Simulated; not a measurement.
# Interdiffusion of a quantum well during annealing: blurred potential and shift of the confined levels, step by step

A worked calculation. Computed by a small Python program that keeps every step. Command: `OMP_NUM_THREADS=1 python calculate.py 3009577 3009578 out.jsonl qwi walk`. One thread of a shared host (Intel(R) Xeon(R) Processor @ 2.30GHz), about 0.07 s of CPU time with the checks. Intermediate numbers are printed to about 6 digits and carried at full precision; extremes and crossings named in words are read from the listed rows.

A square well of width w is blurred by Fick diffusion with a constant coefficient; band offsets are linear in composition, masses are uniform, and strain and excitons are ignored.

Inputs (values chosen for the exercise, modelled on InGaAs in InP): well width w = 4.2 nm; electron mass m_e = 0.0431 m_0; hole mass m_h = 0.389 m_0; conduction offset V_c = 0.3 eV; valence offset V_v = 0.36 eV; prefactor D0 = 6.9 cm^2/s; activation energy E = 3.37 eV; anneal temperature T = 750 C; anneal time t = 16 s.

Constants: k_B = 8.617333262e-05 eV/K; hbar^2/(2 m_0) = 3.80998212 eV angstrom^2.

## Diffusion length

D = D0 exp(-E/(k_B T)); L = sqrt(D t); share of well material at the centre erf(w/(4L)); 1 nm = 1e-7 cm. Temperatures in kelvin are T(C) + 273.15.

diffusivity D = 1.73413e-16 cm^2/s

diffusion length L = 0.526745 nm

ratio L/w = 0.125416

share at the centre = 0.995183

## Levels before the anneal

Square well, ground state: take the lowest root of k tan(k w/2) = kappa, k^2 = E/c, kappa^2 = (V - E)/c, c = hbar^2/(2m) with hbar^2/(2 m_0) in eV angstrom^2.

electron level before the anneal = 137.325 meV

hole level before the anneal = 34.9271 meV

Caution: the well mass is used in the barriers too; a heavier barrier mass would lower these levels.

## Levels after the anneal

With L = sqrt(D t) and the share at the centre erf(w/(4L)). After the anneal: V(z) = V {1 - (1/2)[erf((w/2 - z)/(2L)) + erf((w/2 + z)/(2L))]}, energies counted from the original well bottom. Finite differences on 3000 points over |z| < w/2 + 6L + 25 nm; shifts are taken against the same grid with cell-averaged square steps. Rise of the bottom = V (1 - share at the centre). Overlap = |<electron|hole>|^2.

shift of the electron level = 11.715 meV

shift of the hole level = 21.255 meV

blue shift of the transition = 32.971 meV

rise of the gap at the centre = 3.17890 meV

overlap = 0.7782

The centre is still intact, so the shift comes from rounded edges that narrow the lower part of the well.

## Shift against diffusion length

First-order estimate for small L: the shift is 2 L^2 V |d(psi^2)/dz| at an edge, with psi the normalised square-well state: psi^2 = cos^2(k z)/(w/2 + 1/kappa) inside, so |d(psi^2)/dz| = k sin(k w)/(w/2 + 1/kappa).

Shifts (meV):
```
L/w   L (nm)  share at the centre  electron     hole      sum  first-order sum
0.02   0.084                    1     0.362    0.626    0.988          1.05321
0.04   0.168                    1     1.399    2.359    3.757          4.21283
0.07   0.294             1.000000     4.057    6.829   10.886          12.9018
0.1     0.42             0.999593     7.827   13.599   21.426          26.3302
0.15    0.63             0.981578    15.924   30.296    46.22          59.2430
0.2     0.84             0.922900    25.251   52.341   77.592          105.321
0.3     1.26             0.761407    43.801   98.788  142.588          236.972
0.45    1.89             0.567942    66.134  152.262  218.396          533.187
0.7     2.94             0.386495    90.071  203.974  294.044          1290.18
1        4.2             0.276326   106.806  236.601  343.407          2633.02
```

The sum grows as L^1.93 between the first rows (L^2, linear in time, in first order) and as L^0.44 between the last, as it bends towards the limit V_c + V_v less the original levels, 487.7 meV. The first-order form is off by +7 % in the first row and +23 % at L/w = 0.1; it needs L well below the decay length 1/kappa. At L/w = 0.2 the hole level has moved by the larger share of its offset (14.5 % for the hole, 8.4 % for the electron).

Checks made by the program: finite differences against the square-well equation (relative difference 1e-05).
